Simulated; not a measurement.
Inside a calculation. Model: delta-doped HEMT, charge control.

Numbers from a small program (`OMP_NUM_THREADS=1 python calculate.py 2180140 2180141 out.jsonl`; about 0.01 s on one thread of a shared Intel Xeon 2.30GHz). Printed values are rounded.

A two-dimensional electron gas of density ns under a barrier. EF and the subbands are counted from the conduction-band edge of the channel at the interface. Two subbands of a triangular well with an infinite wall, parabolic band, no carriers in the barrier.

Inputs (values chosen for the exercise); material values close to those of AlGaAs on GaAs:
- T = 300 K (temperature)
- d = 21 nm (barrier thickness from gate to channel)
- ds = 2 nm (undoped spacer next to the channel)
- me = 0.0653 m0 (electron mass in the channel)
- ec = 13.2 (relative permittivity of the channel)
- ebr = 12.3 (relative permittivity of the barrier)
- phiB = 1 eV (barrier height of the gate)
- dEc = 0.227 eV (conduction-band offset)
- ND = 4.2e12 cm^-2 (sheet density of the donor plane at ds from the channel)
- eta = 0.6 (share of ns that counts in the confining field)
- Nb = 0 cm^-2 (depletion charge of the buffer)
- Vg = -0.18 V (gate voltage)

Constants: q = 1.602176634e-19 C, kB = 1.380649e-23 J/K, hbar = 1.054571817e-34 J s, m0 = 9.1093837015e-31 kg, Vt = kB T/q, eps0 = 8.8541878128e-14 F/cm where lengths are in cm, hbar^2/(2 m0) = 0.0380998212 eV nm^2. Results are converted to the units shown.

## Barrier and off voltage

Fully depleted barrier with eb = ebr: Vp = q ND (d - ds)/(eps0 eb); donors per area ND; Voff = phiB - dEc - Vp.

Vp = 1.17398 V
donors per area = 4.2e12 cm^-2
eb = 12.3
Voff = -0.400977 V

## Starting value

ns = 4.3e11 cm^-2, about 0.6 of eps0 eb (Vg - Voff)/(q d).

ns at the start = 4.3e11 cm^-2

## Iteration 1: new ns

F = q (eta ns + Nb)/(eps0 ec) in eV/nm; E_k = a_k (C F^2/me)^(1/3), a_0 = 2.338107, a_1 = 4.087949, C = hbar^2/(2 m0); D = me m0 q/(pi hbar^2); ns = D Vt [ln(1 + exp((EF - E_0)/Vt)) + ln(1 + exp((EF - E_1)/Vt))], which gives EF = E_0 + Vt ln{2 s/[(1 + u) + sqrt((1 + u)^2 + 4 u s)]} with s = exp(ns/(D Vt)) - 1, u = exp((E_0 - E_1)/Vt). Newton: g = ns + Nb - eps0 eb (Vg - Voff - EF)/(q d), ns(new) = ns - g/(1 + (eps0 eb/(q d)) dEF/dns), the derivative by central differences over +/- 0.01 % of ns.

E_0 = 0.0453530 eV
E_1 = 0.0792952 eV
EF = 0.0316470 eV
dEF/dns = 0.156781 eV per 1e12 cm^-2
ns after iteration 1 = 5.51284e11 cm^-2

## Iteration 2: new ns

As before.

E_0 = 0.0535235 eV
E_1 = 0.0935805 eV
EF = 0.0493485 eV
dEF/dns = 0.136652 eV per 1e12 cm^-2
ns after iteration 2 = 5.54232e11 cm^-2

## Course of the iteration

Stop when the step is below 1e-10 of the value, or after 30 iterations.

Course of the iteration:
```
iteration  ns before the step (cm^-2)  step (cm^-2)
1                              4.3e11       1.21e11
2                          5.51284e11        2.95e9
3                          5.54232e11        1.29e6
4                          5.54234e11         0.243
```

Converged in 4 iterations.

## Fermi level, second subband and capacitance

converged ns = 5.54234e11 cm^-2

F = q (eta ns + Nb)/(eps0 ec) in eV/nm; E_k = a_k (C F^2/me)^(1/3), a_0 = 2.338107, a_1 = 4.087949, C = hbar^2/(2 m0); D = me m0 q/(pi hbar^2); ns = D Vt [ln(1 + exp((EF - E_0)/Vt)) + ln(1 + exp((EF - E_1)/Vt))], which gives EF = E_0 + Vt ln{2 s/[(1 + u) + sqrt((1 + u)^2 + 4 u s)]} with s = exp(ns/(D Vt)) - 1, u = exp((E_0 - E_1)/Vt). Gate capacitance C = q dns/dVg = eps0 eb/(d + dd), dd = (eps0 eb/q) dEF/dns. dEF/dns by central differences over +/- 0.01 % of ns.

EF = 0.0497510 eV
share of the second subband = 21.1859 %
dd = 9.26246 nm
C = 0.359873 uF/cm^2

The rise of EF with ns acts as 9.26 nm of extra barrier, 44.1 % of d. EF is 0.22 of the band offset dEc.
